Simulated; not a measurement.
Repeaters on a long line.

k repeaters of size h (resistance R0/h, input and output capacitance h C0 each) cut the line into k parts: t = k [0.69 (R0/h)(c Lr/k + 2 h C0) + 0.38 r c (Lr/k)^2 + 0.69 r (Lr/k) h C0]. The best size is h = sqrt(R0 c/(r C0)) for any k. Switched capacitance c Lr + 2 k h C0.

Inputs (values chosen for the exercise): resistance of a unit repeater R0 = 6100 ohm; input capacitance of a unit repeater C0 = 0.072 fF; length of the long line Lr = 1500 um.

r = 106.922 ohm/um
c = 0.130511 fF/um

The same in every row: best h = 10.17.

Repeaters on a long line:

| k | t at best h (ps) | t at h/2 (ps) | capacitance at best h (fF) | capacitance at h/2 (fF) |
|---|---|---|---|---|
| 1 | 1.209e4 | 1.213e4 | 197.2 | 196.5 |
| 21 | 742.9 | 783.4 | 226.5 | 211.1 |
| 42 | 471.6 | 512.1 | 257.3 | 226.5 |
| 70 | 374.9 | 415.4 | 298.3 | 247.0 |
| 105 | 339.3 | 379.8 | 349.5 | 272.6 |
| 140 | 332.1 | 372.6 | 400.8 | 298.3 |
| 196 | 341.7 | 382.2 | 482.8 | 339.3 |
| 281 | 374.8 | 415.3 | 607.3 | 401.5 |
| 421 | 445.6 | 486.1 | 812.3 | 504.0 |

Read the table: what changes, and by how much?

The delay goes from 12100 through a minimum of 332 (at k = 140 among the rows listed) to 446 ps; the continuous optimum is k = Lr sqrt(0.38 r c/(1.38 R0 C0)) = 140. At the best row, halving their size costs 12.2 % in delay and saves 25.6 % of the switched capacitance.

A small program, about 0.01 s, one thread, Intel Xeon 2.30GHz (shared host): `OMP_NUM_THREADS=1 python calculate.py 2100158 2100159 out.jsonl`
